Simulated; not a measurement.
Inside a calculation. Model: liquidus of a compound AB in a simple-solution melt, liquid-phase epitaxy and vapour pressures. Computed by a small Python program that keeps every step. Command: `OMP_NUM_THREADS=1 python calculate.py 3007265 3007266 out.jsonl liq35 walk`. One thread of a shared host (Intel(R) Xeon(R) Processor @ 2.30GHz), about 0.03 s of CPU time with the checks. Intermediate numbers are printed to about 5 digits and carried at full precision; extremes and crossings named in words are read from the listed rows.

x is the atom fraction of B in the melt. The melt is a simple solution: R T ln gamma_B = W (1 - x)^2, R T ln gamma_A = W x^2, W = a + b T. The solid AB is stoichiometric.

Inputs (values chosen for the exercise, modelled on GaP for the melt): melting point T_F = 1740 K; entropy of fusion S_F = 68.7 J/(mol K); interaction a = 12.4 kJ/mol; interaction slope b = -18.9 J/(mol K); saturation temperature T = 1221 K; step dT = 8.9 K; cooling rate c = 1.5 K/min; growth time t = 7.7 min; diffusivity in the melt D = 3e-05 cm^2/s; molar volume of the melt V_L = 12.7 cm^3/mol; lattice constant a0 = 5.451 angstrom; melt depth w = 8.7 mm; heat of evaporation of A = 255 kJ/mol; entropy of evaporation of A = 108 J/(mol K); heat of evaporation of B as (1/2) B2 = 84.2 kJ/mol; entropy of evaporation of B as (1/2) B2 = 71.3 J/(mol K).

Growth programme: ramp cooling.

Constants: R = 8.314462618 J/(mol K); N_A = 6.02214076e+23 1/mol; k_B = 8.617333262e-05 eV/K.

## Solubility on the A-rich side

Liquidus (Vieland): f(x) = R T ln[4 x (1 - x)] + 2 W (1/2 - x)^2 + S_F (T_F - T) = 0. Newton steps with f' = (1 - 2x)[R T/(x (1 - x)) - 2 W], from the dilute estimate x = (1/4) exp[-(S_F (T_F - T) + W/2)/(R T)]; stop below 1e-13; f under 1e-6 shown as 0.

W = -10.6769 kJ/mol

Newton steps:
```
step         x    f (J/mol)  f' (J/mol)
1     0.012618   1.3713e+02  8.1507e+05
2     0.012450  -9.1128e-01  8.2595e+05
3     0.012451  -3.9893e-05  8.2588e+05
4     0.012451            0  8.2588e+05
```

solubility x = 0.012451

The dilute estimate is 1.013 of the root. An ideal melt (W = 0) would dissolve x = 0.0075; the B-rich branch lies at 1 - x.

## Slope of the liquidus

dx/dT = -(df/dT)/f', df/dT = R ln[4 x (1 - x)] + 2 b (1/2 - x)^2 - S_F, f' = (1 - 2x)[R T/(x (1 - x)) - 2 W]. Concentrations: C_L = x N_A/V_L in the melt, C_S = 4/a0^3 in the solid; m = dT/dC_L.

dx/dT = 1.2439e-04 1/K

C_L = 5.9042e+20 1/cm^3

C_S = 2.4696e+22 1/cm^3

slope m = 1.6954e-19 K cm^3

apparent heat of solution k_B T^2 d ln x/dT = 1.2834 eV

## Layer thickness

Semi-infinite melt (Hsieh): step d = 2 dT sqrt(D t/pi)/(C_S m); ramp d = (4/3) c sqrt(D/pi) t^(3/2)/(C_S m); supercooling is their sum. A melt of depth w can give at most w (undercooling)/(C_S m).

thickness d = 2.4430 micrometre

largest thickness from this melt = 23.999 micrometre

sqrt(D t)/w = 0.13532

The layer uses 10 % of what the melt could give.

## Three programmes

The formulas are those given above.

Thickness (micrometre):
```
t (min)    step        ramp  supercooling  sqrt(D t) (mm)
0.2      0.4551  1.0227e-02         0.465          0.1897
0.5      0.7196  4.0424e-02         0.760          0.3000
1.0      1.0176  1.1434e-01         1.132          0.4243
2.0      1.4391  3.2339e-01         1.762          0.6000
5.0      2.2754  1.2783e+00         3.554          0.9487
10.0     3.2179  3.6157e+00         6.834          1.3416
20.0     4.5508  1.0227e+01        14.777          1.8974
```

Step cooling goes as t^(1/2), ramp cooling as t^(3/2); they are equal at t = 3 dT/(2 c) = 8.90 min. The local exponent of their sum runs from 0.54 to 1.11. Rows with sqrt(D t) above about half the depth of 8.7 mm are overestimates. In the late ramp rows the undercooling is so large that the liquidus slope is not constant.

## Vapour pressures and congruent evaporation

Over the A-rich liquidus: p_A = gamma_A (1 - x) exp(S_A/R - H_A/(R T)), p_B2 = [gamma_B x exp(S_B/R - H_B/(R T))]^2, in bar. Free evaporation is congruent while the A flux over this liquidus is at least the B flux; with A and B2 taken as equal in mass for the estimate, T_c solves p_A = 2 p_B2.

log10 p_A = -5.2730

log10 p_B2 = -4.4560

congruent temperature T_c = 1031.2 K

T is above T_c: in vacuum B leaves faster and droplets of A form unless a B flux is supplied.

## The liquidus

The formulas are those given above.

Solubility; ideal: W = 0; dilute: (1/4) exp[-(S_F (T_F - T) + W/2)/(R T)]:
```
T (K)           x       ideal      dilute  W (kJ/mol)
870    8.5281e-05  6.4494e-05  8.5282e-05     -4.0430
1009   9.3452e-04  6.2872e-04  9.3504e-04     -6.6701
1148   5.7101e-03  3.5399e-03  5.7406e-03     -9.2972
1288   2.3386e-02  1.3955e-02  2.4033e-02    -11.9432
1427   6.9176e-02  4.2635e-02  7.5424e-02    -14.5703
1566   1.6116e-01  1.1247e-01  1.9321e-01    -17.1974
1670   2.8072e-01  2.2948e-01  3.5254e-01    -19.1630
1723   3.9140e-01  3.6010e-01  4.6579e-01    -20.1647
```

x over the ideal value is 1.32 in the first row and 1.09 in the last, and lies between 1.09 and 1.68: W > 0 lowers the solubility and W < 0 raises it, by about exp(-W/(2 R T)) when dilute. The dilute form is within 5 % in 4 of the eight rows. Near T_F the liquidus closes as a parabola about x = 1/2.

Checks made by the program: x against bracketed root finding (relative difference below 1e-10).
